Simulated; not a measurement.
p-channel MOS with a buried SiGe layer: buried and surface channels: two steps of the calculation.

Gate, insulator, undoped silicon cap (tc), undoped SiGe layer (tw), n-type body with full ionisation. One permittivity for all semiconductor layers. u is the upward band bending at the top of the SiGe layer, where the buried holes p2 sit as a sheet; the surface holes p1 sit at the insulator. Each sheet is one two-dimensional band: p = D Vt ln(1 + exp(eta)), D = m m0 q/(pi hbar^2). E0 = Eg - Vt ln(Nc/Nd) is the height of the Fermi level above the valence edge in the neutral body. Cox = eps0 eox/tox.

Inputs (values chosen for the exercise); band and dielectric values close to those of silicon: temperature T = 300 K; band gap Eg = 1.13 eV; relative permittivity eps_r = 11.5; conduction-band density of states at T Nc = 2.81e19 cm^-3; relative permittivity of the gate insulator (close to silicon dioxide) eox = 3.9; insulator thickness tox = 5.2 nm; donor density of the body below the channel Nd = 5.1e16 cm^-3; flat-band voltage Vfb = 0.89 V; germanium fraction of the buried layer x = 0.55; valence-band offset per unit of x kv = 0.79 eV; silicon cap thickness tc = 3.2 nm; thickness of the SiGe layer tw = 5.8 nm; density-of-states mass of holes at the surface m1 = 0.57 m0; density-of-states mass of holes in the SiGe m2 = 0.23 m0; hole mobility at the surface u1 = 62 cm^2/(V s); hole mobility in the SiGe u2 = 160 cm^2/(V s); quantisation energy, taken equal in both channels Eq = 0.04 eV; gate voltage Vg = -0.15 V.

Constants: q = 1.602176634e-19 C, kB = 1.380649e-23 J/K, hbar = 1.054571817e-34 J s, m0 = 9.1093837015e-31 kg, Vt = kB T/q, eps0 = 8.8541878128e-14 F/cm where lengths are in cm. Results are converted to the units shown.

Question 1. New u. Depletion below the SiGe: u - Vt = q Nd W^2/(2 eps0 eps_r) + q Nd W tw/(eps0 eps_r); N_dep = Nd W; eta2 = (u + kv x - Eq - E0)/Vt; us = u + q (N_dep + p2) tc/(eps0 eps_r); eta1 = (us - Eq - E0)/Vt; Vg = Vfb - us - q (N_dep + p1 + p2)/Cox. Newton step u(new) = u - (Vg(u) - Vg)/s, s = dVg/du by central differences over 1e-6 V.

u at the start = 0.59 V

Wanted: W; N_dep; p2; us; p1; Vg(u); s; u after iteration 1.

Answer 1.

W = 112.92 nm
N_dep = 5.7588e11 cm^-2
p2 = 2.7128e12 cm^-2
us = 0.75559 V
p1 = 3.7036e8 cm^-2
Vg(u) = -0.65914 V
s = -19.790
u after iteration 1 = 0.56427 V

Question 2. Hole sheets and mean mobility. Share p2/(p1 + p2); mean mobility (u1 p1 + u2 p2)/(p1 + p2); field in the cap q (N_dep + p2)/(eps0 eps_r).

converged u = 0.55714361 V

Find: p2; p1; share in the SiGe; mean mobility; field in the cap; drop across the cap.

Answer 2.

p2 = 1.098e12 cm^-2
p1 = 4.320e6 cm^-2
share in the SiGe = 100.0 %
mean mobility = 160.0 cm^2/(V s)
field in the cap = 0.2605 MV/cm
drop across the cap = 0.08337 V

The drop across the cap is 0.192 of the offset kv x = 0.435 eV, so the surface is the shallower well for holes.

Range of the model: Fixed quantisation energies and sheet charges are rough: real levels rise with the field, and thin caps let the two channels merge.

Computed by a small program: `OMP_NUM_THREADS=1 python calculate.py 2042151 2042152 out.jsonl`, one thread of a shared Intel Xeon 2.30GHz, about 0.03 s for the whole run.
